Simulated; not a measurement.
Monte Carlo simulation of one carrier in a uniform electric field: one step, computed by a small program.

The force e F acts along +z. Flights end at the constant total rate Gamma; the part of Gamma that the real rates do not fill is self-scattering, which leaves k unchanged. One valley, no impurities and no intervalley scattering.

Problem. Flight 2. Kane band: hbar^2 k^2/(2 m) = E (1 + alpha E), speed v = hbar k/(m (1 + 2 alpha E)), states per spin, volume and energy g(E) = m k (1 + 2 alpha E)/(2 pi^2 hbar^2); overlap factors are set to 1. Masses are multiplied by m_0 and all formulas are in SI units. Flight: t = -ln(r1)/Gamma; k_z grows by e F t/hbar; E follows from the band; dz = (E_end - E_start)/(e F). Use row 2 of the random numbers.

Inputs (values chosen for the exercise, modelled on InP):

| quantity | value | unit |
|---|---|---|
| effective mass m | 0.0779 | m_0 |
| non-parabolicity alpha | 0.84 | 1/eV |
| lattice temperature T | 150 | K |
| electric field F | 0.11 | kV/cm |

Crystal: polar. Band: Kane.

k after event 1, the start of the next flight (1/nm): -0.0427411  -0.4111804  -0.1041893

Random numbers (0.02 to 0.98, from up to 60 sets tried for early real events), one row a flight:
```
       r1      r2      r3      r4
1  0.5356  0.0221  0.4980  0.3584
2  0.2623  0.0438  0.3743  0.1410
3  0.1147  0.8606  0.7948  0.2739
4  0.8874  0.0235  0.1195  0.2804
5  0.6290  0.5912  0.2900  0.4459
6  0.0882  0.7153  0.9428  0.0492
7  0.1648  0.4891  0.0653  0.1779
```

Gamma = 16.68933 1e12/s

Constants: e = 1.602176634e-19 C; hbar = 1.054571817e-34 J s; m_0 = 9.1093837015e-31 kg.

Give: flight time t; k at the end of the flight; energy at the end; displacement dz.

Solution.

flight time t = 80.19 fs

k at the end of the flight (1/nm): -0.0427  -0.4112  -0.1028

energy at the end = 82.97 meV

displacement dz = -10.83 nm

The run behind this took 6.3 s of wall time on one thread of Intel Xeon at 2.3 GHz. The host was shared with other jobs.
